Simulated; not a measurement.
Inside a calculation. Model: thermodynamics of metal silicides: hull, first phase, silicon consumed, nucleation and stability against SiO2. Computed by a small Python program that keeps every step. Command: `OMP_NUM_THREADS=1 python calculate.py 3022108 3022109 out.jsonl silphase walk`. One thread of a shared host (Intel(R) Xeon(R) Processor @ 2.30GHz), about 0.01 s of CPU time with the checks. Intermediate numbers are printed to about 5 digits and carried at full precision; extremes and crossings named in words are read from the listed rows.

Entropies of formation of the solids are neglected, so heats stand for free energies. Si fractions: M2Si 0.3333, MSi 0.5000, MSi2 0.6667.

Inputs (values chosen for the exercise, for a model metal):

| quantity | value | unit |
|---|---|---|
| heat of formation of M2Si | -41.2 | kJ/mol atoms |
| heat of formation of MSi | -59.9 | kJ/mol atoms |
| heat of formation of MSi2 | -23.9 | kJ/mol atoms |
| molar volume of M | 9.09 | cm^3/mol |
| molar volume of Si | 12.06 | cm^3/mol |
| Si fraction x_e at the lowest liquidus | 0.34 | - |
| metal thickness t | 13 | nm |
| silicon available t_Si | 56 | nm |
| dG of SiO2 at 900 K per mole of O2 | -750 | kJ/mol |
| dG of the oxide of M at 900 K per mole of O2 | 74.6 | kJ/mol |

Phases: M2Si, MSi, MSi2.

volumes of the three phases per mole of M (cm^3/mol): 13.1  18.1  27.8

resistivities of the three phases (microohm cm): 38  23  34

## Which phases are stable

A phase is stable if it lies below every straight line between a phase on its left and one on its right (M and Si at zero). Distance = its heat less the lowest such line, negative for a stable phase.

distance to the lowest tie line (kJ/mol atoms): M2Si -1.267, MSi -27.350, MSi2 16.033

Unstable against decomposition into neighbours: MSi2.

## First phase

Effective heat of formation: at the interface the mixture has the Si fraction x_e; the limiting element scales the heat, H_eff = H x_e/x if x_e < x, H (1 - x_e)/(1 - x) otherwise. The rule names the most negative as the first phase; its restriction to congruently melting phases is left out here.

H_eff (kJ/mol atoms): M2Si -40.788, MSi -40.732, MSi2 -12.189

most negative H_eff = -40.788 kJ/mol atoms

The rule picks M2Si, ahead of MSi by 0.1 kJ/mol; it is not the phase with the most negative heat itself. The rule is empirical and ignores nucleation barriers.

## Thickness, silicon consumed, volume change, sheet resistance

Per phase M_a Si_b, for ample silicon (not limited to t_Si): silicide thickness = t V/V_M; silicon consumed = t (b/a) V_Si/V_M; net volume change = V/(V_M + (b/a) V_Si) - 1; the top surface lies (silicide thickness - silicon consumed) above the old interface; sheet resistance = resistivity/thickness.

Films:

| phase | thickness (nm) | Si consumed (nm) | volume change (%) | top above old interface (nm) | sheet resistance (ohm) |
|---|---|---|---|---|---|
| M2Si | 18.735 | 8.624 | -13.360 | 10.111 | 20.283 |
| MSi | 25.886 | 17.248 | -14.421 | 8.638 | 8.885 |
| MSi2 | 39.758 | 34.495 | -16.290 | 5.263 | 8.552 |

silicon consumed by MSi = 17.248 nm

sheet resistance of MSi = 8.8853 ohm

For a given sheet resistance the silicon consumed goes as resistivity x (b/a)/V: M2Si 1.45, MSi 1.27, MSi2 2.45. It is least for MSi, which matters on shallow junctions and thin silicon. All three reactions shrink the total volume.

## End state on a thin silicon layer

Overall Si fraction x0 = (t_Si/V_Si)/(t_Si/V_Si + t/V_M). In equilibrium the two stable phases that bracket x0 share the atoms by the lever rule.

overall Si fraction x0 = 0.76453

End state: MSi + Si

share of atoms in the Si-richer phase = 0.52906

## Metal on SiO2

Per mole of O2: M + SiO2 -> oxide of M + (1/b) M_a Si_b has dG = G(oxide of M) - G(SiO2) + ((a + b)/b) H for each silicide; without silicide the last term is absent.

dG without silicide = 824.6 kJ/mol O2

dG with silicide (kJ/mol O2): M2Si 701.00, MSi 704.80, MSi2 788.75

lowest dG = 701 kJ/mol O2

The metal is stable on SiO2 (a tie line joins them), which helps in self-aligned silicide steps; adhesion to the oxide is then often poor.

## First phase against the interface composition

The formulas are those given above.

H_eff (kJ/mol atoms):

| x_e | M2Si | MSi | MSi2 | first phase |
|---|---|---|---|---|
| 0.10 | -12.360 | -11.980 | -3.585 | M2Si |
| 0.20 | -24.720 | -23.960 | -7.170 | M2Si |
| 0.30 | -37.080 | -35.940 | -10.755 | M2Si |
| 0.36 | -39.552 | -43.128 | -12.906 | MSi |
| 0.42 | -35.844 | -50.316 | -15.057 | MSi |
| 0.48 | -32.136 | -57.504 | -17.208 | MSi |
| 0.54 | -28.428 | -55.108 | -19.359 | MSi |
| 0.60 | -24.720 | -47.920 | -21.510 | MSi |
| 0.66 | -21.012 | -40.732 | -23.661 | MSi |
| 0.75 | -15.450 | -29.950 | -17.925 | MSi |

Each phase is a triangle with its apex at its own composition. In order of x_e the first phase is M2Si, then MSi. On either side of all three the ranking is that of H/x (Si-poor) or H/(1 - x) (Si-rich).

Checks made by the program: conservation of silicon atoms (relative difference below 1e-10).
